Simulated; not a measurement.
Changing the band bending towards depletion psi: MOS capacitor with interface traps: C-V stretch-out, conductance peak and subthreshold swing. Computed by a small Python program. Command: `OMP_NUM_THREADS=1 python calculate.py 3003509 3003510 out.jsonl mostraps sweep`. One thread of a shared host (Intel(R) Xeon(R) Processor @ 2.30GHz), about 0.01 s of CPU time with the checks.

Energies at the interface are counted from the valence band. psi > 0 means bending towards depletion, so the surface potential is -psi. Boltzmann statistics, full ionisation, no quantum confinement. Traps are neutral when filled up to E_n, with a sharp (zero-temperature) occupation.

Inputs (values chosen for the exercise, modelled on GaAs, with an insulator like SiO2):
```
quantity,value,unit
gap E_g,1.4,eV
electron mass m_e,0.0685,m_0
valleys M_c,1,-
hole mass m_h,0.539,m_0
dielectric constant eps_s,12.5,-
doping N,5.4e+15,cm^-3
insulator constant eps_ox,3.8,-
insulator thickness t_ox,3.3,nm
work-function difference phi_ms,-0.47,V
fixed charge N_f,-1.6e+10,cm^-2
trap density D_0,7.7e+10,cm^-2 eV^-1
neutrality level E_n,0.975,eV
capture cross-section sigma,2e-16,cm^2
temperature T,350,K
peak density D_1,3.9e+11,cm^-2 eV^-1
peak width w,0.067,eV
peak position E_p,0.811,eV
```

Substrate: n-type. Trap spectrum: flat plus a Gaussian peak.

Constants: m_0 = 9.1093837015e-31 kg; k_B = 1.380649e-23 J/K; h = 6.62607015e-34 J s; k_B = 8.617333262e-05 eV/K; eps_0 = 8.8541878128e-12 F/m; e = 1.602176634e-19 C.

Method:
- N_c = 2 M_c (2 pi m_e k_B T/h^2)^(3/2) and N_v = 2 (2 pi m_h k_B T/h^2)^(3/2), masses in units of m_0.
- n_i = sqrt(N_c N_v) exp(-E_g/2 k_B T); E_F = E_g - k_B T ln(N_c/N); phi_B = (k_B T/e) ln(N/n_i); L_D = sqrt(eps_s eps_0 k_B T/(e^2 N)); C_ox = eps_ox eps_0/t_ox.
- With u = psi/k_B T and r = (n_i/N)^2: F = sqrt(exp(-u) + u - 1 + r (exp(u) - u - 1)); Q_s = +sign(u) sqrt(2) eps_s eps_0 (k_B T/e) F/L_D; C_s = (eps_s eps_0/(sqrt(2) L_D)) |1 - exp(-u) + r (exp(u) - 1)|/F; at high frequency, below strong inversion, the terms in r are dropped.
- D(E) = D_0 + D_1 exp(-(E - E_p)^2/2 w^2).
- E_F at the interface is E_s = E_F - psi; Q_it = -e int from E_n to E_s of D(E) dE; C_it = e D(E_s) (per volt); V_G = phi_ms - psi - (Q_s + Q_it + e N_f)/C_ox.
- C_LF = [1/C_ox + 1/(C_s + C_it)]^-1; C_HF = [1/C_ox + 1/C_s(HF)]^-1; high-low estimate D = [(1/C_LF - 1/C_ox)^-1 - (1/C_HF - 1/C_ox)^-1]/e; stretch-out |dV_G/d psi| = 1 + (C_s + C_it)/C_ox; swing factor at this bending (the subthreshold swing when psi lies between phi_B and 2 phi_B) S = ln(10) (k_B T/e)(1 + (C_s(HF) + C_it)/C_ox).
- v = sqrt(3 k_B T/m) with the majority mass; surface density n_s = N exp(-psi/k_B T); tau = 1/(sigma v n_s); for a continuum of levels G_p/omega = C_it ln(1 + omega^2 tau^2)/(2 omega tau), which peaks at omega tau = 1.98, the frequency 1.98/(2 pi tau); potential fluctuations are left out.

One run for each value:
```
band bending towards depletion psi (V),peak frequency (Hz),C_HF (microF/cm^2),high-low estimate of D (cm^-2 eV^-1),D(E_s) (cm^-2 eV^-1),gate voltage V_G (V)
0.06,2.2438e+06,0.093126,7.7000e+10,7.7000e+10,-0.5326
0.16,8.1481e+04,0.057011,7.7036e+10,7.7036e+10,-0.6414
0.26,2.9588e+03,0.043677,8.4409e+10,8.4409e+10,-0.7477
0.36,1.0744e+02,0.036727,2.3956e+11,2.3956e+11,-0.8539
0.46,3.9016e+00,0.032317,4.6143e+11,4.6143e+11,-0.9635
0.56,1.4168e-01,0.029199,1.7498e+11,1.7498e+11,-1.0718
0.67,3.6930e-03,0.026640,7.8664e+10,7.8662e+10,-1.1867
0.87,4.8698e-06,0.023330,7.7831e+10,7.7000e+10,-1.3941
```

Give the missing row, band bending towards depletion psi (V) = 0.77.

Computed row; columns: (1) band bending towards depletion psi (V); (2) peak frequency (Hz); (3) C_HF (microF/cm^2); (4) high-low estimate of D (cm^-2 eV^-1); (5) D(E_s) (cm^-2 eV^-1); (6) gate voltage V_G (V):
```
(1)          (2)       (3)         (4)         (5)      (6)
0.77  1.3410e-04  0.024820  7.7036e+10  7.7004e+10  -1.2905
```

Interpolating between the two neighbouring rows (the first column on a logarithmic scale, the others too where they are positive) misses most in peak frequency (Hz), by 19 %. Over the rows, peak frequency (Hz) falls from 2.24e6 to 4.87e-6 (exponent d ln y / d ln x -3.4 between the first rows and -27 between the last); C_HF (microF/cm^2) falls from 0.0931 to 0.0233 (exponent d ln y / d ln x between -0.55 and -0.50); high-low estimate of D (cm^-2 eV^-1) lies between 7.70e10 and 4.61e11 without a single trend. The peak frequency falls by a decade for every 69 mV of bending, so a window of four decades probes about 0.28 eV of the gap at this temperature.

Caution (rows 0.460, 0.560, 0.670, 0.770, 0.870): near and beyond midgap the traps also exchange with the minority band, so this majority-carrier time constant and peak do not apply.

Extremes, crossings and ranges named in words are read from the listed rows.
